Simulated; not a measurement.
## A single thermoelectric leg as a cooler, constant properties: cooling against current

One leg between Th and Tc = Th - dT, with R = (l/sg + 2 rc)/A and K = ka A/l. Half of the Joule heat, contacts included, reaches each end.

Qc = S Tc I - I^2 R/2 - K dT, power W = S dT I + I^2 R, COP = Qc/W. Qc is largest at I_q = S Tc/R, and COP at I_c = S dT/(R (Mz - 1)), Mz = sqrt(1 + Z (Th + Tc)/2), where COP = (Tc/dT)(Mz - Th/Tc)/(Mz + 1).

Inputs (values chosen for the exercise):
- S = 141 uV/K (size of the Seebeck coefficient)
- sg = 1100 S/cm (electrical conductivity)
- ka = 2.21 W/(m K) (thermal conductivity)
- l = 2 mm (leg length)
- A = 3.9 mm^2 (leg area)
- Th = 300 K (hot-side temperature)
- rc = 2.6e-7 ohm cm^2 (resistivity of each of the two contacts)
- dT = 14 K (temperature difference)

Results:
```
I (A)  Qc (mW)  W (mW)      COP
0.69    -33.62   3.588   -9.370
2.09     13.74   24.55   0.5596
3.48     51.69   63.49   0.8142
6.28     100.7   196.8   0.5118
7.68     111.5   290.9   0.3832
9.07     113.1   402.5   0.2810
10.5     105.4   536.2   0.1965
11.9     88.51   685.6   0.1291
13.3     62.49   853.3  0.07324
14.7     27.31    1039  0.02628
```

Estimate the missing row, I = 4.88 A.

Computed row:
```
I (A)  Qc (mW)  W (mW)     COP
4.88     80.79   121.0  0.6678
```

With this row back in the table: Qc goes from -33.6 through a maximum of 113 (at I = 9.07 A among the rows listed) to 27.3 mW, and the COP goes from -9.37 through a maximum of 0.814 (at I = 3.48 A among the rows listed) to 0.0263. The exact optima are I_q = 8.63 A and I_c = 3.12 A: Peltier cooling grows as I and Joule heat as I^2. A negative Qc means that the leg heats the cold side.

Numbers from a small program (`OMP_NUM_THREADS=1 python calculate.py 2800112 2800113 out.jsonl`; about 0.01 s on one thread of a shared Intel Xeon 2.30GHz).
